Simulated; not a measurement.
Worked calculation: scattering rates of a carrier in a spherical band by Fermi's golden rule. Computed by a small Python program that keeps every step. Command: `OMP_NUM_THREADS=1 python calculate.py 3010489 3010490 out.jsonl scatter walk`. One thread of a shared host (Intel(R) Xeon(R) Processor @ 2.30GHz), about 0.01 s of CPU time with the checks. Intermediate numbers are printed to about 6 digits and carried at full precision; extremes and crossings named in words are read from the listed rows.

For isotropic or elastic processes the rate listed is the momentum relaxation rate; for polar optical scattering the out-scattering rate W and the momentum rate W (1 - (k'/k) <cos>) differ. Transfer to upper valleys is left out, so total rates above their minima (about 0.3 eV in GaAs) are too low.

Inputs (values chosen for the exercise, for a model polar semiconductor): effective mass m = 0.043 m_0; non-parabolicity alpha = 0.8 1/eV; static permittivity eps_s = 16.6; high-frequency permittivity eps_inf = 12.5; density rho = 5230 kg/m^3; sound velocity v_l = 7950 m/s; acoustic deformation potential D_A = 6.7 eV; optical phonon energy hbar w = 34.9 meV; piezoelectric coupling K = 0.027; ionised impurity density N_I = 8.9e+15 1/cm^3; temperature T = 400 K; carrier energy E = 36 meV.

Crystal: polar. Band: Kane. Impurity formula: Brooks-Herring. Further scattering: none.

Constants: m_0 = 9.1093837015e-31 kg; e = 1.602176634e-19 C; hbar = 1.054571817e-34 J s; k_B = 8.617333262e-05 eV/K; eps_0 = 8.8541878128e-12 F/m; k_B = 1.380649e-23 J/K; hbar = 6.582119569e-16 eV s.

## The band at energy E

Kane band: hbar^2 k^2/(2 m) = E (1 + alpha E), speed v = hbar k/(m (1 + 2 alpha E)), states per spin, volume and energy g(E) = m k (1 + 2 alpha E)/(2 pi^2 hbar^2); overlap factors are set to 1. Masses are multiplied by m_0 and all formulas are in SI units.

wave number k = 0.204451 1/nm

speed v = 520459 m/s

g(E) = 6.18154e+18 1/(eV cm^3)

Non-parabolicity raises g(E) by a factor 1.073 and changes the speed by a factor 0.959 against a parabolic band at the same E.

## Phonon occupation and screening length

Phonon occupation N_q = 1/(exp(hbar w/(k_B T)) - 1). Debye screening by free carriers of density N_I: L_s = sqrt(eps_s eps_0 k_B T/(e^2 N_I)).

N_q = 0.570627

screening length L_s = 59.6066 nm

Above the threshold emission is favoured over absorption by (N_q + 1)/N_q = exp(hbar w/k_B T) = 2.75, apart from the density of final states.

## Acoustic phonons

Acoustic deformation potential (elastic, equipartition, absorption and emission together): 1/tau = 2 pi k_B T D_A^2 g(E)/(hbar rho v_l^2).

acoustic rate = 4.42556e+10 1/s

## Polar optical phonons

Polar optical, unscreened: W = e^2 w (1/eps_inf - 1/eps_s) m (1 + 2 alpha E') ln|(k + k')/(k - k')| / (4 pi eps_0 hbar^2 k), times N_q for absorption (E' = E + hbar w) and N_q + 1 for emission (E' = E - hbar w > 0), with alpha = 0 for a parabolic band; mean cosine of the angle <cos> = (k^2 + k'^2)/(2 k k') - 1/ln|(k + k')/(k - k')|. Momentum rate of a polar process: W (1 - (k'/k) <cos>).

Polar optical processes at E:
```
process                 W (1/s)     <cos>  momentum rate (1/s)
optical absorption  4.62128e+12  0.490210          1.39924e+12
optical emission    2.28192e+12  0.115174          2.23661e+12
```

The 1/q^2 coupling favours forward scattering: for absorption <cos> = 0.49 and the momentum rate is 0.30 times W.

## Ionised impurities

Singly charged impurities, momentum relaxation: 1/tau = N_I e^4 m (1 + 2 alpha E) Phi/(8 pi (eps_s eps_0)^2 hbar^3 k^3), with alpha = 0 for a parabolic band. Brooks-Herring: Phi = ln(1 + b) - b/(1 + b), b = 4 k^2 L_s^2.

b = 594.057

ionised-impurity rate = 2.40645e+11 1/s

## All rates at E

Piezoelectric (elastic, unscreened, momentum relaxation): 1/tau = e^2 K^2 k_B T m (1 + 2 alpha E)/(2 pi eps_s eps_0 hbar^3 k), with alpha = 0 for a parabolic band. Rates add: 1/tau_m is the sum, and the mean free path is v tau_m.

Momentum relaxation rates:
```
process              rate (1/s)  share (%)
acoustic            4.42556e+10    1.12321
optical absorption  1.39924e+12    35.5130
optical emission    2.23661e+12    56.7655
piezoelectric       1.93337e+10   0.490694
ionised impurity    2.40645e+11    6.10760
```

momentum relaxation time tau_m = 253.802 fs

mean free path = 132.093 nm

The largest rate is optical emission (57 %), then optical absorption (36 %).

## Rates against energy

The formulas are those given above.

Momentum relaxation rates (1e12/s) and the total time:
```
E (meV)  acoustic  optical absorption  optical emission  piezoelectric  ionised impurity  tau_m (fs)
3.5      0.012954             1.65645           0.00000      0.0597166       4.46085e+00     161.552
8.7      0.020635             1.60044           0.00000      0.0381109       1.47310e+00     319.255
17.0     0.029319             1.52573           0.00000      0.0275301       6.32496e-01     451.452
31.0     0.040677             1.42799           0.00000      0.0207174       2.92101e-01     561.330
38.0     0.045641             1.38847           3.50479      0.0188604       2.24336e-01     192.972
52.0     0.054814             1.32247           5.56550      0.0163745       1.49166e-01     140.680
77.0     0.069825             1.23414           5.46730      0.0138211       8.93653e-02     145.466
120.0    0.093994             1.13299           4.73036      0.0115636       5.00422e-02     166.142
210.0    0.143869             1.01564           3.83336      0.0094904       2.40831e-02     198.948
350.0    0.227035             0.92881           3.23653      0.0081997       1.23347e-02     226.608
```

The largest rate is ionised impurity at 3.50, optical absorption from 8.70 to 31.0, optical emission from 38.0 to 350 meV. Crossing hbar w = 34.9 meV opens emission: tau_m goes from 561 to 193 fs between the two rows around it. The impurity rate goes between the last rows as E^-1.31; the acoustic rate follows g(E) and grows by a factor 17.5 over the table (10.0 for a parabolic band). At 3.5 meV hbar/tau exceeds E/2, so the golden rule loses its meaning there.

Checks made by the program: mean cosine against numerical integration over the angle (relative difference below 1e-10); Brooks-Herring rate against the angular integral of the screened Coulomb matrix element (relative difference below 1e-10).
